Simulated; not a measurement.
Monte Carlo simulation of one carrier in a uniform electric field: one step, computed by a small program. Command: `OMP_NUM_THREADS=1 python calculate.py 3000011 3000012 out.jsonl mcfl walk`. One thread of a shared host (Intel(R) Xeon(R) Processor @ 2.30GHz), about 3 s of CPU time with the checks.

The force e F acts along +z. Flights end at the constant total rate Gamma; the part of Gamma that the real rates do not fill is self-scattering, which leaves k unchanged. One valley, no impurities and no intervalley scattering.

Task: Scattering event 1. Parabolic band: E = hbar^2 k^2/(2 m), speed v = hbar k/m, states per spin, volume and energy g(E) = m k/(2 pi^2 hbar^2). Masses are multiplied by m_0 and all formulas are in SI units. Phonon occupation N_q = 1/(exp(hbar w/(k_B T)) - 1). Acoustic deformation potential (elastic, equipartition, absorption and emission together): 1/tau = 2 pi k_B T D_A^2 g(E)/(hbar rho v_l^2). Polar optical, unscreened: W = e^2 w (1/eps_inf - 1/eps_s) m (1 + 2 alpha E') ln|(k + k')/(k - k')| / (4 pi eps_0 hbar^2 k), times N_q for absorption (E' = E + hbar w) and N_q + 1 for emission (E' = E - hbar w > 0), with alpha = 0 for a parabolic band; mean cosine of the angle <cos> = (k^2 + k'^2)/(2 k k') - 1/ln|(k + k')/(k - k')|. Choice: with cumulative rates in the order acoustic, absorption, emission, the process is the first whose sum exceeds r2 Gamma; if none, self-scattering. Final state: E' = E, E + hbar w or E - hbar w gives k'. Isotropic processes: cos(theta) = 1 - 2 r3 from the z axis, phi = 2 pi r4, k' (sin theta cos phi, sin theta sin phi, cos theta). Polar processes: cos(b) = [1 + xi - (1 + 2 xi)^r3]/xi, xi = 2 k k'/(k - k')^2, b from the old direction n; new direction cos b n + sin b (cos phi e1 + sin phi e2), e1 = (z x n)/|z x n|, e2 = n x e1. Use row 1 of the random numbers.

Inputs (values chosen for the exercise, modelled on ZnO):
```
quantity,value,unit
effective mass m,0.27,m_0
static permittivity eps_s,8.1,-
high-frequency permittivity eps_inf,3.7,-
density rho,5610,kg/m^3
sound velocity v_l,6540,m/s
acoustic deformation potential D_A,7.5,eV
optical phonon energy hbar w,72.1,meV
lattice temperature T,250,K
```

Crystal: polar. Band: parabolic.

k at the end of the flight (1/nm): [0.2900000, -0.0940000, 0.1100450]

Random numbers (0.02 to 0.98, from up to 60 sets tried for early real events), one row a flight:
```
,r1,r2,r3,r4
1,0.9611,0.0402,0.7676,0.2569
2,0.4462,0.0332,0.1812,0.1609
3,0.1902,0.8292,0.7195,0.1326
4,0.2935,0.9459,0.8933,0.2916
5,0.5067,0.7770,0.6536,0.1982
6,0.4007,0.9771,0.7405,0.5388
7,0.3981,0.3290,0.3448,0.8423
```

Gamma = 174.0600 1e12/s

Constants: hbar = 1.054571817e-34 J s; m_0 = 9.1093837015e-31 kg; e = 1.602176634e-19 C; k_B = 1.380649e-23 J/K; hbar = 6.582119569e-16 eV s; eps_0 = 8.8541878128e-12 F/m; k_B = 8.617333262e-05 eV/K.

Give: cumulative rates; r2 Gamma; process chosen; k after event 1, the start of the next flight.

Result:

cumulative rates (1e12/s): acoustic 0.4494, absorption 8.5620, emission 8.5620

r2 Gamma = 6.9972 1e12/s

Process chosen: absorption

k after event 1, the start of the next flight (1/nm): [-0.39222, 0.09202, 0.67356]
